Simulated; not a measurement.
# From one set of inputs to another, one input at a time

Model: crystal pulling from the melt: segregation, interface stability, heat balance and point-defect regime. Computed by a small Python program. Command: `OMP_NUM_THREADS=1 python calculate.py 3024732 3024733 out.jsonl pull ladder`. One thread of a shared host (Intel(R) Xeon(R) Processor @ 2.30GHz), about 0.01 s of CPU time with the checks.

A dilute solute; steady pulling with a flat interface unless it is found unstable.

The inputs printed are set A. Set A is modelled on germanium in silicon; the values taken over come from a set modelled on arsenic in silicon. Inputs not listed in the table keep their values of set A, so the rows need not describe a real material.

Inputs (values chosen for the exercise, modelled on germanium in silicon): equilibrium coefficient k0 = 0.34; initial melt concentration C0 = 1.2e+17 1/cm^3; diffusivity in the melt D = 0.00016 cm^2/s; kinematic viscosity nu = 0.0028 cm^2/s; crystal rotation = 5 rpm; pull rate V = 1.7 mm/min; gradient in the melt G_L = 5.1 K/cm; solid conductivity k_S = 23 W/(m K); melt conductivity k_L = 56.4 W/(m K); latent heat per volume L = 4090 J/cm^3; frozen fraction g = 0.66; critical ratio xi_c = 0.14 mm^2/(min K).

Loss from the melt surface: none.

Method:
- delta = 1.61 D^(1/3) nu^(1/6) omega^(-1/2), omega = 2 pi rpm/60; k_eff = k0/[k0 + (1 - k0) exp(-V delta/D)] (Burton, Prim and Slichter); the melt at the interface is enriched by k_eff/k0.
- Axial profile: C_s = k_eff C0 (1 - g)^(k_eff - 1); bulk melt C_L = C_s/k_eff. Usable fraction: the g at which C_s has changed by 30 % from its first value (0.99 at most).
- k_S G_S = k_L G_L + L V; the largest rate for this G_S, with G_L = 0, is k_S G_S/L. Voronkov: the crystal grows vacancy-rich if V/G_S > xi_c and interstitial-rich if below; at fixed G_L the neutral rate solves V = xi_c G_S(V).

Each row keeps all changes above it:
```
input moved                                from       to  C_s (1/cm^3)  V/G_S (mm^2/(min K))  usable fraction
set A                                         -        -    1.0601e+17               0.27031          0.43112
frozen fraction g                          0.66     0.75    1.2231e+17               0.27031          0.43112
melt conductivity k_L (W/(m K))            56.4       66    1.2231e+17               0.26146          0.43112
pull rate V (mm/min)                        1.7      1.6    1.2159e+17               0.25784          0.42314
solid conductivity k_S (W/(m K))             23     20.6    1.2159e+17               0.23093          0.42314
crystal rotation (rpm)                        5       15    1.1511e+17               0.23093          0.37591
initial melt concentration C0 (1/cm^3)  1.2e+17  1.6e+17    1.5348e+17               0.23093          0.37591
diffusivity in the melt D (cm^2/s)      0.00016  0.00029    1.4841e+17               0.23093          0.35830
```

Where does the difference come from?

C_s goes from 1.06e17 to 1.48e17, a factor 1.40 in all. The largest single move comes from initial melt concentration C0 (a factor 1.33), and crystal rotation works against it (a factor 0.947). V/G_S goes from 0.270 to 0.231, a factor 0.854 in all. The largest single move comes from solid conductivity k_S (a factor 0.896). Usable fraction goes from 0.431 to 0.358, a factor 0.831 in all. The largest single move comes from crystal rotation (a factor 0.888). The single moves hold for this order of the switches; the total does not depend on the order.

Extremes, crossings and ranges named in words are read from the listed rows.
